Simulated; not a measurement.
# p-channel MOS with a buried SiGe layer: buried and surface channels, step by step

Computed by a small program: `OMP_NUM_THREADS=1 python calculate.py 2042028 2042029 out.jsonl`, one thread of a shared Intel Xeon 2.30GHz, about 0.02 s for the whole run. Printed values are rounded.

Gate, insulator, undoped silicon cap (tc), undoped SiGe layer (tw), n-type body with full ionisation. One permittivity for all semiconductor layers. u is the upward band bending at the top of the SiGe layer, where the buried holes p2 sit as a sheet; the surface holes p1 sit at the insulator. Each sheet is one two-dimensional band: p = D Vt ln(1 + exp(eta)), D = m m0 q/(pi hbar^2). E0 = Eg - Vt ln(Nc/Nd) is the height of the Fermi level above the valence edge in the neutral body. Cox = eps0 eox/tox.

Inputs (values chosen for the exercise); band and dielectric values close to those of silicon: temperature T = 200 K; band gap Eg = 1.13 eV; relative permittivity eps_r = 11.7; conduction-band density of states at T Nc = 1.51e19 cm^-3; relative permittivity of the gate insulator (close to silicon dioxide) eox = 3.9; insulator thickness tox = 2.9 nm; donor density of the body below the channel Nd = 3.1e17 cm^-3; flat-band voltage Vfb = 0.82 V; germanium fraction of the buried layer x = 0.36; valence-band offset per unit of x kv = 0.72 eV; silicon cap thickness tc = 2.6 nm; thickness of the SiGe layer tw = 3.1 nm; density-of-states mass of holes at the surface m1 = 0.49 m0; density-of-states mass of holes in the SiGe m2 = 0.33 m0; hole mobility at the surface u1 = 84 cm^2/(V s); hole mobility in the SiGe u2 = 170 cm^2/(V s); quantisation energy, taken equal in both channels Eq = 0.03 eV; gate voltage Vg = -0.73 V.

Constants: q = 1.602176634e-19 C, kB = 1.380649e-23 J/K, hbar = 1.054571817e-34 J s, m0 = 9.1093837015e-31 kg, Vt = kB T/q, eps0 = 8.8541878128e-14 F/cm where lengths are in cm. Results are converted to the units shown.

Range of the model: Fixed quantisation energies and sheet charges are rough: real levels rise with the field, and thin caps let the two channels merge.

## Starting value

u = 0.82 V.

u at the start = 0.82 V

## Iteration 1: new u

Depletion below the SiGe: u - Vt = q Nd W^2/(2 eps0 eps_r) + q Nd W tw/(eps0 eps_r); N_dep = Nd W; eta2 = (u + kv x - Eq - E0)/Vt; us = u + q (N_dep + p2) tc/(eps0 eps_r); eta1 = (us - Eq - E0)/Vt; Vg = Vfb - us - q (N_dep + p1 + p2)/Cox. Newton step u(new) = u - (Vg(u) - Vg)/s, s = dVg/du by central differences over 1e-6 V.

W = 54.85125 nm
N_dep = 1.700389e12 cm^-2
p2 = 8.799416e11 cm^-2
us = 0.9237587 V
p1 = 1.914611e8 cm^-2
Vg(u) = -0.4509770 V
s = -8.656031
u after iteration 1 = 0.8522345 V

## Iteration 2: new u

As before.

W = 56.00003 nm
N_dep = 1.736001e12 cm^-2
p2 = 3.239222e12 cm^-2
us = 1.052295 V
p1 = 3.172453e11 cm^-2
Vg(u) = -0.9444154 V
s = -31.36491
u after iteration 2 = 0.8453984 V

## Iteration 3: new u

As before.

W = 55.75828 nm
N_dep = 1.728507e12 cm^-2
p2 = 2.575680e12 cm^-2
us = 1.018476 V
p1 = 4.634478e10 cm^-2
Vg(u) = -0.7838551 V
s = -18.82981
u after iteration 3 = 0.8425383 V

## Course of the iteration

Stop when the step is below 1e-10 V, or after 40 iterations.

Course of the iteration:
```
iteration,u before the step (V),step (V)
1,0.82,0.0322
2,0.8522345,-6.84e-3
3,0.8453984,-2.86e-3
4,0.8425383,-1.66e-4
5,0.8423720,-4.38e-7
6,0.8423716,-3.00e-12
```

Converged in 6 iterations.

## Hole sheets and mean mobility

converged u = 0.8423716 V

Depletion below the SiGe: u - Vt = q Nd W^2/(2 eps0 eps_r) + q Nd W tw/(eps0 eps_r); N_dep = Nd W; eta2 = (u + kv x - Eq - E0)/Vt; us = u + q (N_dep + p2) tc/(eps0 eps_r); eta1 = (us - Eq - E0)/Vt; Vg = Vfb - us - q (N_dep + p1 + p2)/Cox. Share p2/(p1 + p2); mean mobility (u1 p1 + u2 p2)/(p1 + p2); field in the cap q (N_dep + p2)/(eps0 eps_r).

p2 = 2.307892e12 cm^-2
p1 = 2.072957e10 cm^-2
share in the SiGe = 99.10979 %
mean mobility = 169.2344 cm^2/(V s)
field in the cap = 0.6237515 MV/cm
drop across the cap = 0.1621754 V

The drop across the cap is 0.626 of the offset kv x = 0.259 eV, so the surface is the shallower well for holes.
